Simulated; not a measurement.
Transient enhanced diffusion after implantation: plus-n interstitials, dissolving clusters and loss to the surface. From duration tau back to anneal (peak) temperature T. Computed by a small Python program. Command: `OMP_NUM_THREADS=1 python calculate.py 3031106 3031107 out.jsonl ted inv`. One thread of a shared host (Intel(R) Xeon(R) Processor @ 2.30GHz), about 0.02 s of CPU time with the checks.

The implant leaves n Q interstitials in clusters at depth R_p. While clusters last they hold the free interstitials at a supersaturation S = C_I/C_I*; interstitials drain to the surface, and the part f_I of the dopant diffusion that uses interstitials speeds up in proportion to S.

Inputs (values chosen for the exercise, modelled on boron in silicon):
```
quantity,value,unit
dopant prefactor D0,1.02,cm^2/s
dopant activation energy E,3.5,eV
interstitial share f_I of the diffusion,0.95,-
prefactor of D_I C_I*,1.8e+26,1/(cm s)
activation energy of D_I C_I*,4.96,eV
prefactor S0 of the supersaturation,3.2e-05,-
energy E_S of the supersaturation,1.6,eV
implant dose Q,3.4e+14,1/cm^2
interstitials kept per ion n,1.2,-
depth of the damage R_p,130,nm
surface recombination length L_s,4.9,nm
```

Anneal: isothermal.

Constants: k_B = 8.617333262e-05 eV/K.

Method:
- D* = D0 exp(-E/(k_B T)); D_I C_I* = P0 exp(-E_I/(k_B T)); S = 1 + S0 exp(E_S/(k_B T)); flux to the surface J = D_I C_I* (S - 1)/(R_p + L_s); D/D* = f_I S + (1 - f_I)/S, taking vacancies as depleted to 1/S. 1 nm = 1e-7 cm.
- Temperatures in kelvin are T(C) + 273.15.
- The clusters last tau = n Q/J. If they dissolve fully at this T, the extra budget is (D/D* - 1) D* tau.

Question. A run gave the result below. Find the anneal (peak) temperature T, known to lie between 740 and 990 C.

duration tau = 503.4616 s

Answer.

Each step takes the trial c = (a f_b - b f_a)/(f_b - f_a), f being the result less the target and a, b, c the logarithms of the listed values; c replaces end b, the old b replaces a if the sign of f changed, and otherwise f_a is halved.

Scan of the range:
```
anneal (peak) temperature T (C),duration tau (s)
740,4.94444e+04
777,1.27420e+04
815,3.48438e+03
856,9.48562e+02
898,2.74946e+02
943,8.02112e+01
990,2.43301e+01
```

False position (Illinois rule, in the logarithm of the input) inside the bracket:
```
step,end a,end b,trial,duration tau (s)
1,856.000,898.000,883.526,417.041
2,856.000,883.526,875.739,524.092
3,883.526,875.739,877.234,501.474
4,875.739,877.234,877.103,503.421
5,875.739,877.103,877.097,503.500
6,877.103,877.097,877.100,503.462
7,877.097,877.100,877.100,503.462
```

Duration tau falls at every point of a 13-point scan of the range (every second point is shown), so one value fits; it is bracketed by 856 and 898. Answer: anneal (peak) temperature T = 877.1 C.
